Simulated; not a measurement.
Scattering rates of a carrier in a spherical band by Fermi's golden rule. Changing the carrier energy E. Computed by a small Python program. Command: `OMP_NUM_THREADS=1 python calculate.py 3024741 3024742 out.jsonl scatter sweep`. One thread of a shared host (Intel(R) Xeon(R) Processor @ 2.30GHz), about 0.01 s of CPU time with the checks.

For isotropic or elastic processes the rate listed is the momentum relaxation rate; for polar optical scattering the out-scattering rate W and the momentum rate W (1 - (k'/k) <cos>) differ. Transfer to upper valleys is left out, so total rates above their minima (about 0.3 eV in GaAs) are too low.

Inputs (values chosen for the exercise, for a model polar semiconductor):
```
quantity,value,unit
effective mass m,0.052,m_0
static permittivity eps_s,11.2,-
high-frequency permittivity eps_inf,5.59,-
density rho,6570,kg/m^3
sound velocity v_l,8840,m/s
acoustic deformation potential D_A,8.5,eV
optical phonon energy hbar w,20.5,meV
piezoelectric coupling K,0.018,-
ionised impurity density N_I,2.8e+15,1/cm^3
temperature T,400,K
alloy fraction x,0.47,-
alloy potential U,1.4,eV
equivalent cubic lattice constant a,5.93,angstrom
```

Crystal: polar. Band: parabolic. Impurity formula: Brooks-Herring. Further scattering: alloy.

Constants: m_0 = 9.1093837015e-31 kg; e = 1.602176634e-19 C; hbar = 1.054571817e-34 J s; k_B = 8.617333262e-05 eV/K; eps_0 = 8.8541878128e-12 F/m; k_B = 1.380649e-23 J/K; hbar = 6.582119569e-16 eV s.

Method:
- Parabolic band: E = hbar^2 k^2/(2 m), speed v = hbar k/m, states per spin, volume and energy g(E) = m k/(2 pi^2 hbar^2). Masses are multiplied by m_0 and all formulas are in SI units.
- Phonon occupation N_q = 1/(exp(hbar w/(k_B T)) - 1).
- Debye screening by free carriers of density N_I: L_s = sqrt(eps_s eps_0 k_B T/(e^2 N_I)).
- Acoustic deformation potential (elastic, equipartition, absorption and emission together): 1/tau = 2 pi k_B T D_A^2 g(E)/(hbar rho v_l^2).
- Singly charged impurities, momentum relaxation: 1/tau = N_I e^4 m (1 + 2 alpha E) Phi/(8 pi (eps_s eps_0)^2 hbar^3 k^3), with alpha = 0 for a parabolic band.
- Brooks-Herring: Phi = ln(1 + b) - b/(1 + b), b = 4 k^2 L_s^2.
- Polar optical, unscreened: W = e^2 w (1/eps_inf - 1/eps_s) m (1 + 2 alpha E') ln|(k + k')/(k - k')| / (4 pi eps_0 hbar^2 k), times N_q for absorption (E' = E + hbar w) and N_q + 1 for emission (E' = E - hbar w > 0), with alpha = 0 for a parabolic band; mean cosine of the angle <cos> = (k^2 + k'^2)/(2 k k') - 1/ln|(k + k')/(k - k')|.
- Momentum rate of a polar process: W (1 - (k'/k) <cos>).
- Piezoelectric (elastic, unscreened, momentum relaxation): 1/tau = e^2 K^2 k_B T m (1 + 2 alpha E)/(2 pi eps_s eps_0 hbar^3 k), with alpha = 0 for a parabolic band.
- Alloy disorder: 1/tau = (2 pi/hbar) Omega x (1 - x) U^2 g(E), Omega = a^3/4 (other conventions for Omega rescale U).
- Rates add: 1/tau_m is the sum, and the mean free path is v tau_m.

One run for each value:
```
carrier energy E (meV),acoustic rate (1/s),ionised-impurity rate (1/s),momentum relaxation time tau_m (fs),speed v (m/s),mean free path (nm)
5.0,2.119e+10,2.325e+12,63.88,1.839e+05,11.75
8.3,2.730e+10,1.213e+12,70.12,2.370e+05,16.61
14.0,3.545e+10,6.130e+11,75.57,3.077e+05,23.26
23.0,4.544e+10,3.180e+11,29.13,3.944e+05,11.49
39.0,5.917e+10,1.570e+11,24.02,5.136e+05,12.34
65.0,7.639e+10,7.877e+10,28.16,6.631e+05,18.68
110.0,9.938e+10,3.850e+10,34.56,8.626e+05,29.82
180.0,1.271e+11,1.961e+10,41.36,1.103e+06,45.64
300.0,1.641e+11,9.703e+09,48.05,1.425e+06,68.45
500.0,2.119e+11,4.783e+09,52.95,1.839e+06,97.38
```

Over the rows, acoustic rate (1/s) rises from 2.12e10 to 2.12e11 (exponent d ln y / d ln x about 0.50 throughout); ionised-impurity rate (1/s) falls from 2.32e12 to 4.78e9 (exponent d ln y / d ln x -1.3 between the first rows and -1.4 between the last); momentum relaxation time tau_m (fs) lies between 24.0 and 75.6 without a single trend. The exponent of acoustic rate stays at 0.50: the rate follows g(E), which grows as E^(1/2) in a parabolic band. Optical emission sets in at 20.5 meV.

Caution (rows 5.00): k times the effective Bohr radius is below 1, so the Born approximation behind the Brooks-Herring rate is rough. Caution (rows 5.00, 8.30, 14.0, 23.0, 39.0): hbar/tau is more than half the carrier energy, so the golden rule and a sharp energy lose their meaning.

Extremes, crossings and ranges named in words are read from the listed rows.
